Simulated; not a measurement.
Changing the anneal time t: hydrogen passivation and dissociation of interface defects with a spread of activation energies. Computed by a small Python program. Command: `OMP_NUM_THREADS=1 python calculate.py 3006669 3006670 out.jsonl passivation sweep`. One thread of a shared host (Intel(R) Xeon(R) Processor @ 2.30GHz), about 0.01 s of CPU time with the checks.

All defects start passivated and lose hydrogen by HP -> P + H; no hydrogen is supplied. Activation energies are normally distributed.

Inputs (values chosen for the exercise, close to those used for dangling bonds at Si/SiO2):

| quantity | value | unit |
|---|---|---|
| defect density N_0 | 9.3e+11 | cm^-2 |
| mean dissociation energy E_d | 2.94 | eV |
| spread s_d | 0.097 | eV |
| prefactor k_d0 | 3.3e+12 | 1/s |
| anneal temperature T | 730 | K |

Ambient: vacuum.

Constants: k_B = 8.617333262e-05 eV/K.

Method. b = k_d0 exp(-E_d/k_B T); the active share of one kind of site is 1 - exp(-b t). Full average: z from -5 to 5 in steps of 0.125 with normalised weights exp(-z^2/2), energy = mean + spread x z.

One run for each value:

| anneal time t (s) | active share | active share, single energy |
|---|---|---|
| 1.00e+00 | 5.4643e-08 | 1.6647e-08 |
| 6.00e+00 | 3.2786e-07 | 9.9879e-08 |
| 3.00e+01 | 1.6393e-06 | 4.9940e-07 |
| 2.00e+02 | 1.0928e-05 | 3.3293e-06 |
| 1.00e+03 | 5.4628e-05 | 1.6646e-05 |
| 6.00e+03 | 3.2730e-04 | 9.9875e-05 |
| 3.00e+04 | 1.6257e-03 | 4.9927e-04 |
| 2.00e+05 | 1.0415e-02 | 3.3238e-03 |
| 1.00e+06 | 4.5821e-02 | 1.6509e-02 |

What does the table show, and why?

Over the rows, active share rises from 5.46e-8 to 0.0458 (exponent d ln y / d ln x 1.00 between the first rows and 0.92 between the last); active share, single energy rises from 1.66e-8 to 0.0165 (exponent d ln y / d ln x about 1.00 throughout). At the low end the exponent of active share is 1.00, close to 1: early dissociation, linear in time.
